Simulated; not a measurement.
# Changing the temperature T

Model: mobility limited by charged threading dislocations. Computed by a small Python program. Command: `OMP_NUM_THREADS=1 python calculate.py 3015994 3015995 out.jsonl disl sweep`. One thread of a shared host (Intel(R) Xeon(R) Processor @ 2.30GHz), about 0.01 s of CPU time with the checks.

Parallel lines trap electrons, one site every c, and the current flows across them. Donors are taken as fully ionised and statistics as non-degenerate; SI units, mass times m_0.

Inputs (values chosen for the exercise, modelled on ZnO):
```
quantity                                  value        unit
effective mass m                           0.26         m_0
permittivity eps                            8.1           -
site spacing c along the line               5.2    angstrom
largest filling f_0                        0.49           -
acceptor level E_t below the band edge     0.83          eV
dislocation density N_dis               4.1e+07      1/cm^2
donor density N                           3e+17      1/cm^3
lattice mobility at 300 K                   420  cm^2/(V s)
```

Band: parabolic. Filling of the line: given.

Constants: eps_0 = 8.8541878128e-12 F/m; k_B = 1.380649e-23 J/K; e = 1.602176634e-19 C; hbar = 1.054571817e-34 J s; m_0 = 9.1093837015e-31 kg.

Method:
- The filling is f = f_0; Read radius R = sqrt(f/(pi c N)). Free electrons n = N - f N_dis/c; screening length lambda = sqrt(eps eps_0 k_B T/(e^2 n)).
- tau(k) = hbar^3 (eps eps_0)^2 c^2 (1 + 4 lambda^2 k^2)^(3/2)/(N_dis m e^4 f^2 lambda^4), k the wave number across the lines; mu_dis = (e/m) int x tau exp(-x) dx with x = hbar^2 k^2/(2 m k_B T), 160 Gauss-Legendre points in sqrt(x) from 0 to sqrt(32). Closed form for lambda k >> 1: mu = 30 sqrt(2 pi) (eps eps_0)^2 c^2 (k_B T)^(3/2)/(N_dis e^3 f^2 lambda sqrt(m)).
- Other processes: Brooks-Herring mobility of a classical gas, mu_I = 128 sqrt(2 pi) (eps eps_0)^2 (k_B T)^(3/2)/(N e^3 sqrt(m) [ln(1 + b) - b/(1 + b)]), b = 24 m k_B T lambda^2/hbar^2; lattice mobility times (T/300 K)^(-2); Matthiessen's rule.

One run for each value; columns: (1) temperature T (K); (2) total mobility (cm^2/(V s)); (3) dislocation mobility (cm^2/(V s)); (4) lattice mobility (cm^2/(V s)); (5) impurity mobility (cm^2/(V s)):
```
(1)     (2)         (3)     (4)     (5)
80   807.70  8.0980e+04  5906.2   946.6
110  772.74  9.7739e+04  3124.0  1037.6
140  725.71  1.1728e+05  1928.6  1175.2
190  605.27  1.5223e+05  1047.1  1448.1
250  452.47  1.9580e+05   604.8  1813.1
340  287.56  2.6248e+05   327.0  2406.5
450  176.24  3.4487e+05   186.7  3185.2
600  102.49  4.5787e+05   105.0  4320.5
```

Over the rows, total mobility (cm^2/(V s)) falls from 808 to 102 (exponent d ln y / d ln x -0.14 between the first rows and -1.9 between the last); dislocation mobility (cm^2/(V s)) rises from 81000 to 458000 (exponent d ln y / d ln x 0.59 between the first rows and 0.99 between the last); lattice mobility (cm^2/(V s)) falls from 5910 to 105 (exponent d ln y / d ln x about -2.0 throughout). At the high end the exponent of dislocation mobility is 0.99, close to 1: T^(3/2) over lambda, which grows as T^(1/2).

Caution (all rows): the potential of a line filled this far exceeds the acceptor depth E_t = 0.83 eV, so its own charge would keep f lower. Caution (rows 80.0): n exceeds half of N_c, so classical statistics and Debye screening are rough. Caution (all rows): the Read radius sqrt(f/(pi c N)) exceeds three screening lengths: the line potential is not weak, and the Born approximation overstates the scattering, possibly several times.
